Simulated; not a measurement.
Inside a calculation. Model: hydrogen passivation and dissociation of interface defects with a spread of activation energies. Computed by a small Python program that keeps every step. Command: `OMP_NUM_THREADS=1 python calculate.py 3006930 3006931 out.jsonl passivation walk`. One thread of a shared host (Intel(R) Xeon(R) Processor @ 2.30GHz), about 0.01 s of CPU time with the checks. Intermediate numbers are printed to about 6 digits and carried at full precision; extremes and crossings named in words are read from the listed rows.

Active defects P react as P + H2 -> HP + H and HP -> P + H; released atomic hydrogen is removed. All defects start active. Activation energies are normally distributed, independently for the two reactions.

Inputs (values chosen for the exercise, close to those used for dangling bonds at Si/SiO2):

| quantity | value | unit |
|---|---|---|
| defect density N_0 | 6.4e+11 | cm^-2 |
| mean passivation energy E_f | 1.55 | eV |
| spread s_f | 0.14 | eV |
| prefactor k_f0 | 5.8e-08 | cm^3/s |
| mean dissociation energy E_d | 2.67 | eV |
| spread s_d | 0.081 | eV |
| prefactor k_d0 | 3.1e+13 | 1/s |
| dissolved hydrogen [H2] | 2.4e+18 | cm^-3 |
| anneal temperature T | 1050 | K |
| anneal time t | 4100 | s |

Ambient: hydrogen.

Constants: k_B = 8.617333262e-05 eV/K.

## Sites at the mean energies

a = k_f0 [H2] exp(-E_f/k_B T), b = k_d0 exp(-E_d/k_B T); the active share of one kind of site is b/(a + b) + (a/(a + b)) exp(-(a + b) t).

passivation rate a = 5057.86 1/s

dissociation rate b = 4.74161 1/s

active share, single energy = 9.36596e-04

steady active share, single energy = 9.36596e-04

## A five-point average

Gauss-Hermite nodes for a unit normal variable, z = 0, +/-1.355626, +/-2.856970 with weights 0.533333, 0.222076, 0.011257; E_f + s_f z is varied at the mean E_d.

Nodes:

| z | weight | energy (eV) | rate (1/s) | active share |
|---|---|---|---|---|
| -2.856970 | 0.011257 | 1.15002 | 4.20500e+05 | 1.12760e-05 |
| -1.355626 | 0.222076 | 1.36021 | 4.12010e+04 | 1.15072e-04 |
| 0.000000 | 0.533333 | 1.55000 | 5.05786e+03 | 9.36596e-04 |
| 1.355626 | 0.222076 | 1.73979 | 6.20906e+02 | 7.57872e-03 |
| 2.856970 | 0.011257 | 1.94998 | 6.08369e+01 | 7.23043e-02 |

active share, five points = 0.00302218

Caution: the spread exceeds 1.3 k_B T, so the integrand is step-like and five points are a rough average.

## Average over the spread

Full average: z from -5 to 5 in steps of 0.125 with normalised weights exp(-z^2/2), energy = mean + spread x z, over both energies.

active share = 0.00432175

active defects = 2.76592e+09 cm^-2

The spread changes the active share from 9.37e-4 to 0.00432: sites that passivate slowly or dissociate easily weigh most in the average.

## Isochronal anneals

The formulas are those given above.

Same time, other temperatures:

| T (K) | a (1/s) | b (1/s) | active share, single energy | active share, spread |
|---|---|---|---|---|
| 450 | 6.08700e-07 | 3.87863e-17 | 9.97507e-01 | 9.20607e-01 |
| 525 | 1.83778e-04 | 7.25253e-13 | 4.70720e-01 | 4.68674e-01 |
| 600 | 1.33110e-02 | 1.15971e-09 | 8.71237e-08 | 6.07301e-02 |
| 675 | 3.72233e-01 | 3.59947e-07 | 9.66993e-07 | 1.35702e-03 |
| 750 | 5.34685e+00 | 3.54610e-05 | 6.63210e-06 | 1.49670e-04 |
| 825 | 4.73113e+01 | 1.51638e-03 | 3.20500e-05 | 4.10212e-04 |
| 900 | 2.91086e+02 | 3.46753e-02 | 1.19110e-04 | 1.00132e-03 |
| 975 | 1.35420e+03 | 4.89918e-01 | 3.61644e-04 | 2.18209e-03 |
| 1050 | 5.05786e+03 | 4.74161e+00 | 9.36596e-04 | 4.32175e-03 |
| 1125 | 1.58469e+04 | 3.39069e+01 | 2.13508e-03 | 7.89129e-03 |

The active share is lowest, 1.50e-4, at 750 K of those listed: below, passivation is too slow for this time, and above, dissociation competes. A single energy would promise 8.71e-8 (at 600 K), so among these rows the spread raises the floor by a factor 1700.

## Isothermal kinetics

Times are decades about 1/(a + b) of the mean site. The last column is the part of the change still to come; rows stop once it is below 1e-5.

Against time:

| t (s) | active share, single energy | active share, spread | unreacted part |
|---|---|---|---|
| 2.00e-07 | 9.98989e-01 | 0.996708 | 9.96693e-01 |
| 2.00e-06 | 9.89935e-01 | 0.970388 | 9.70259e-01 |
| 2.00e-05 | 9.03795e-01 | 0.811833 | 8.11017e-01 |
| 2.00e-04 | 3.63899e-01 | 0.397133 | 3.94516e-01 |
| 2.00e-03 | 9.76615e-04 | 0.068128 | 6.40828e-02 |
| 2.00e-02 | 9.36596e-04 | 0.006331 | 2.01783e-03 |

A single energy finishes within about two decades of time. With the spread the unreacted part is 0.97 at 2e-6 s and still 0.064 at 0.002 s, where one energy leaves 4.0e-5: a width of s/k_B T = 1.55 in ln(rate) stretches the decay markedly.

Checks made by the program: the average on a grid twice as fine (relative difference 7e-06).
